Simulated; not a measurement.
# Inputs raised by 5 %, one at a time

Model: gas equilibrium in the Si-H-Cl system over solid silicon: deposition, etching and selectivity. Computed by a small Python program. Command: `OMP_NUM_THREADS=1 python calculate.py 3013022 3013023 out.jsonl sicl sens`. One thread of a shared host (Intel(R) Xeon(R) Processor @ 2.30GHz), about 0.3 s of CPU time with the checks.

Ideal gas over pure silicon; species H2, HCl, SiCl4, SiHCl3, SiH2Cl2, SiCl2; Cl2 and SiH4 are negligible. Pressures in bar.

Inputs (values chosen for the exercise, modelled on the Si-H-Cl system):
```
quantity                        value  unit
temperature T                    1330     K
pressure p                        0.3   bar
source per H2 in the feed y_s  0.0025     -
HCl per H2 in the feed y_h     0.0059     -
start: log10 p(HCl)/bar            -3     -
largest number of steps            60     -
```

Silicon source: SiH2Cl2.

dH of formation from Si, H2, Cl2 (kJ/mol): HCl -94.45, SiCl4 -658.6, SiHCl3 -499.1, SiH2Cl2 -325.7, SiCl2 -171.5

dS of formation (J/(mol K)): HCl 5.88, SiCl4 -124, SiHCl3 -100, SiH2Cl2 -90.9, SiCl2 35.3

Constants: R = 8.314462618 J/(mol K).

Method:
- Per H2: Cl = 2 y_s + y_h, H = 2 + 2 y_s + y_h, Si = y_s. Cl/H is conserved; Si/Cl is not.
- K_i = exp[-(dH_i - T dS_i)/(R T)]. Eliminating Cl2 with HCl, a species SiH_a Cl_c has p = K_i K_HCl^(-c) p(HCl)^c p(H2)^((a - c)/2) =: Q_i p(HCl)^c p(H2)^((a - c)/2).
- Two unknowns: for a trial p(HCl), p(H2) follows from the sum of pressures = p; the residual is r = log10[(sum c p)/(2 p(H2) + sum a p)] - log10(Cl/H), the sums running over all species with c chlorine and a hydrogen atoms, HCl included.
- Newton steps in log10 p(HCl) with a backward difference of 1e-6; where no p(H2) fits (a dash) the trial is lowered by 0.5 and later steps stay below it, by halving; the larger root for p(H2) is taken; stop at |r| < 1e-10.
- (Si/Cl) in equilibrium = sum of silicon species/(sum c p). Yield = 1 - (Si/Cl)eq/(Si/Cl)feed: positive for deposition, negative for etching. The feed is at the boundary when y_s/(Cl per H2) equals the equilibrium ratio.

Runs:
```
input moved                      from        to  Si/Cl in equilibrium  share of chlorine as HCl
base run                            -         -               0.04084                    0.9115
temperature T (K)                1330    1396.5               0.03895                    0.9195
pressure p (bar)                  0.3     0.315               0.04119                    0.9105
source per H2 in the feed y_s  0.0025  0.002625               0.04173                    0.9095
HCl per H2 in the feed y_h     0.0059  0.006195               0.04189                    0.9091
```

Exponents ln(y'/y) / ln(x'/x):
```
input                          Si/Cl in equilibrium  share of chlorine as HCl
temperature T                                -0.970                     0.178
pressure p                                    0.175                    -0.023
source per H2 in the feed y_s                 0.441                    -0.046
HCl per H2 in the feed y_h                    0.519                    -0.055
```

To which inputs is each result most sensitive?

Among the inputs moved here: Si/Cl in equilibrium answers most in size to temperature T (exponent -0.970), next to HCl per H2 in the feed y_h (+0.519). Share of chlorine as HCl answers most in size to temperature T (exponent +0.178), next to HCl per H2 in the feed y_h (-0.055).
